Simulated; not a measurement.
# Image-sensor pixel with a pinned photodiode, signal and noise: two studies

A buried n layer between a heavily doped p+ surface layer and a p layer is emptied into a floating diffusion, read through a source follower with correlated double sampling (reset noise cancelled). One-dimensional abrupt junctions; no blooming, lag or crosstalk.

Values chosen for this exercise; material values close to those of silicon: temperature T = 273 K; band gap Eg = 1.11 eV; relative permittivity of the semiconductor eps_r = 11.6; conduction-band density of states at T Nc = 2.44e19 cm^-3; valence-band density of states at T Nv = 2.31e19 cm^-3; photodiode area A = 22 um^2; doping of the buried n layer Nn = 1.2e17 cm^-3; thickness of that layer a = 170 nm; doping of the p layer below Np = 3.3e15 cm^-3; built-in voltage Vb = 0.8 V; floating-diffusion capacitance Cf = 0.76 fF; usable swing of the floating diffusion dV = 1.3 V; source-follower gain As = 0.81; read noise at the output vn = 180 uV; absorption coefficient (light near 850 nm) al = 0.0536 1/um; optical loss before the silicon Rf = 0.25; dead layer x1 = 0.1 um; depth of collection x2 = 2.5 um; generation lifetime tg = 0.039 s; depleted depth Wd = 1.3 um; diffusion dark flux per ni^2 Jd = 9.3e6 x 1e-20 cm^4/s; gain non-uniformity pr = 1.5 %; exposure ti = 5 ms; photons on the photodiode per exposure Ph = 500.

Constants: q = 1.602176634e-19 C, kB = 1.380649e-23 J/K, Vt = kB T/q, eps0 = 8.8541878128e-14 F/cm where lengths are in cm. Results are converted to the units shown.

Each table varies one quantity; the others keep the values above.

## Effect of the floating-diffusion capacitance

With k = 1 + Nn/Np, the two depletion regions meet at depth x = a sqrt(k)/(1 + sqrt(k)) from the p+ side; pinning voltage Vp = q Nn x^2/(2 eps0 eps_r) - Vb. Electrons in the diode at zero bias: Nn A [a - x0 (1 + 1/sqrt(k))], x0 = sqrt(2 eps0 eps_r Vb/(q Nn)). Floating-diffusion limit Cf dV/q; full well FW is the smaller of the two; conversion gain CG = q As/Cf; read noise in electrons vn/CG. QE = (1 - Rf)[exp(-al x1) - exp(-al x2)]. ni = sqrt(Nc Nv) exp(-Eg/(2 Vt)), Eg in volts; dark rates ni Wd A/tg (generation) and Jd ni^2 A (diffusion). Signal S = QE Ph; variance = S + dark rate x ti + (vn/CG)^2 + (pr S)^2; SNR = 20 log10(S/noise); dynamic range 20 log10(FW/noise at S = 0).

The same in every row: Vp (V) = 1.198; QE = 0.09005; dark rate (electrons/s) = 1.026.

Result of one run:

| Cf (fF) | FW (electrons) | read noise (electrons) | SNR (dB) | dynamic range (dB) |
|---|---|---|---|---|
| 4.9 | 3.976e4 | 6.796 | 13.45 | 75.34 |

What becomes of these results when the floating-diffusion capacitance Cf is changed from 4.9 to 1.1 fF, all else the same?

Result of the changed run:

| Cf (fF) | FW (electrons) | read noise (electrons) | SNR (dB) | dynamic range (dB) |
|---|---|---|---|---|
| 1.1 | 8925 | 1.526 | 16.27 | 75.33 |

The whole series:

| Cf (fF) | FW (electrons) | read noise (electrons) | SNR (dB) | dynamic range (dB) |
|---|---|---|---|---|
| 0.25 | 2028 | 0.3468 | 16.48 | 75.16 |
| 0.41 | 3327 | 0.5687 | 16.46 | 75.27 |
| 0.67 | 5436 | 0.9293 | 16.41 | 75.32 |
| 1.1 | 8925 | 1.526 | 16.27 | 75.33 |
| 1.8 | 1.461e4 | 2.497 | 15.93 | 75.34 |
| 3 | 2.434e4 | 4.161 | 15.09 | 75.34 |
| 4.9 | 3.976e4 | 6.796 | 13.45 | 75.34 |
| 8 | 6.491e4 | 11.10 | 10.80 | 75.34 |

As Cf goes from 0.25 to 8 fF, the SNR falls from 16.5 to 10.8 dB and the dynamic range stays near 75.3 dB. FW rises from 2030 to 64900 electrons and the read noise rises from 0.347 to 11.1 electrons. While the floating diffusion limits FW both scale with Cf, so the dynamic range changes only through the dark shot noise, 0.072 electrons, which weighs less as the read noise grows; the diode takes over at Cf = 20.3 fF, beyond which only the noise grows.

## Effect of the depth of collection

Same model as above.

The same in every row: Vp (V) = 1.198; FW (electrons) = 6167; read noise (electrons) = 1.054; dark rate (electrons/s) = 1.026; dynamic range (dB) = 75.32.

Effect of the depth of collection:

| x2 (um) | QE | SNR (dB) |
|---|---|---|
| 0.8 | 0.02747 | 11.03 |
| 1.3 | 0.04647 | 13.44 |
| 2 | 0.07223 | 15.41 |
| 3.2 | 0.1142 | 17.43 |
| 5 | 0.1723 | 19.21 |
| 8 | 0.2575 | 20.94 |
| 13 | 0.3724 | 22.50 |
| 20 | 0.4892 | 23.63 |

Read the table: what changes, and by how much?

As x2 goes from 0.8 to 20 um, the SNR rises from 11.0 to 23.6 dB and the dynamic range stays at 75.3 dB. QE rises from 0.0275 to 0.489; the absorption length is 18.7 um.

Numbers from a small program (`OMP_NUM_THREADS=1 python calculate.py 2630133 2630134 out.jsonl`; about 0.01 s on one thread of a shared Intel Xeon 2.30GHz).
